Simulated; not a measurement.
Interstitial-substitutional diffusion of a fast metal impurity in a wafer (kick-out and dissociative mechanisms). Changing the time t. Computed by a small Python program. Command: `OMP_NUM_THREADS=1 python calculate.py 3007744 3007745 out.jsonl kickout sweep`. One thread of a shared host (Intel(R) Xeon(R) Processor @ 2.30GHz), about 0.8 s of CPU time with the checks.

The metal moves as an interstitial A_i and dissolves on lattice sites either by kicking out a self-interstitial (A_i = A_s + I) or by filling a vacancy (A_i + V = A_s). With A_i at its solubility, local equilibrium and c = C_s/C_s*, self-interstitials and vacancies obey C_I/C_I* = 1/c and C_V/C_V* = c.

Inputs (values chosen for the exercise, loosely like those of gold in silicon):

| quantity | value | unit |
|---|---|---|
| prefactor of D_i C_i* | 2.7e+21 | 1/(cm s) |
| energy of D_i C_i* | 2.97 | eV |
| prefactor of D_I C_I* | 1.9e+26 | 1/(cm s) |
| energy of D_I C_I* | 4.98 | eV |
| prefactor of D_V C_V* | 3.5e+22 | 1/(cm s) |
| energy of D_V C_V* | 4.16 | eV |
| prefactor of the solubility C_s* | 9.7e+22 | 1/cm^3 |
| energy of C_s* | 1.74 | eV |
| temperature T | 1025 | C |
| wafer thickness d | 775 | um |

Constants: k_B = 8.617333262e-05 eV/K.

Method:
- Each transport product and the solubility is prefactor x exp(-energy/(k_B T)). D_A = D_i C_i*/C_s*, D_K = D_I C_I*/C_s*, D_F = D_V C_V*/C_s*.
- Temperatures in kelvin are T(C) + 273.15.
- Pure kick-out: the centre rises as c_m = (2/d) sqrt(pi D_K t) while c_m is small. Pure dissociative or sink-rich cases give erfc profiles with depth 2 sqrt(D_F t) or 2 sqrt(D_A t). The short time that the interstitial metal needs to fill the wafer is neglected.
- In defect-free silicon dc/dt = d/dx [(D_K/c^2 + D_F) dc/dx], c = 1 at both faces.
- Numerical solution on half the wafer: 70 cells graded towards the face (edges at (d/2)(j/70)^2.5), flux = -gradient of the potential u = -D_K/c + D_F c, start c = 1e-4, stiff integration with tolerance 1e-6; results hold three digits (further zeros are padding). Metal per area = 2 C_s* x integral of c over the half wafer.

One run for each value:

| time t (s) | centre value c, numerical | centre value c_m, closed form | metal dissolved per area (1/cm^2) |
|---|---|---|---|
| 37 | 0.00632 | 0.00633 | 2.17e+13 |
| 110 | 0.01090 | 0.01091 | 3.54e+13 |
| 350 | 0.01940 | 0.01946 | 5.93e+13 |
| 1100 | 0.03440 | 0.03449 | 9.80e+13 |
| 3400 | 0.06040 | 0.06064 | 1.59e+14 |
| 11000 | 0.10800 | 0.10907 | 2.58e+14 |
| 33000 | 0.18600 | 0.18891 | 3.99e+14 |

Describe and explain the trends.

Over the rows, centre value c, numerical rises from 0.00632 to 0.186 (exponent d ln y / d ln x about 0.50 throughout); centre value c_m, closed form rises from 0.00633 to 0.189 (exponent d ln y / d ln x about 0.50 throughout); metal dissolved per area (1/cm^2) rises from 2.17e13 to 3.99e14 (exponent d ln y / d ln x 0.45 between the first rows and 0.40 between the last). The exponent of centre value c, numerical stays at 0.50: the kick-out law. At the low end the exponent of metal dissolved per area is 0.45, close to 0.50: diffusive uptake.

Caution (rows 37.0, 110, 350): D_K/(D_A c) at the centre exceeds 0.05: the metal interstitials fall below their solubility there, and the model gives c too high by about D_K/D_A.
